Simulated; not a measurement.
Ellingham lines: oxide stability, oxygen pressures, gas ratios and reactions at interfaces: one step, computed by a small program. Command: `OMP_NUM_THREADS=1 python calculate.py 3002918 3002919 out.jsonl elling walk`. One thread of a shared host (Intel(R) Xeon(R) Processor @ 2.30GHz), about 0.01 s of CPU time with the checks.

dG = dH - T dS with constant dH and dS, pure solids at unit activity unless said otherwise, pressures in bar. The gas reaction is 2 CO + O2 -> 2 CO2. Melting, changes of phase, lower oxides and carbides, which would bend or add lines, are left out.

Problem. The gas buffer. log10 p(O2) of the gas = dG_gas/(R T ln 10) - 2 log10(ratio); an oxide is in equilibrium with the ratio log10 r* = (dG_gas - dG_oxide)/(2 R T ln 10).

Inputs (values chosen for the exercise, modelled on WO2 (oxide 1) and HfO2 (oxide 2)):

| quantity | value | unit |
|---|---|---|
| dH of the gas reaction | -565 | kJ/mol O2 |
| dS of the gas reaction | -174 | J/(mol K) |
| temperature T | 700 | K |
| gas ratio supplied, reducing over oxidising | 0.13 | - |
| dH of 2 C + O2 -> 2 CO | -223 | kJ/mol O2 |
| dS of 2 C + O2 -> 2 CO | 175 | J/(mol K) |

Reactions per mole of O2: W + O2 -> oxide 1; Hf + O2 -> oxide 2. Gas buffer: CO/CO2.

dG of oxide 1 = -460.4 kJ/mol O2

dG of oxide 2 = -1008.4 kJ/mol O2

Constants: R = 8.314462618 J/(mol K).

Give: dG of the gas reaction; log10 p(O2) of the gas; log10 r* of oxide 1; log10 r* of oxide 2.

Solution.

dG of the gas reaction = -443.2 kJ/mol O2

log10 p(O2) of the gas = -31.30

log10 r* of oxide 1 = 0.6417

log10 r* of oxide 2 = 21.09

Caution: at 1 bar of CO this gas lies below the carbon line and would drop soot, so the ratio cannot be held.
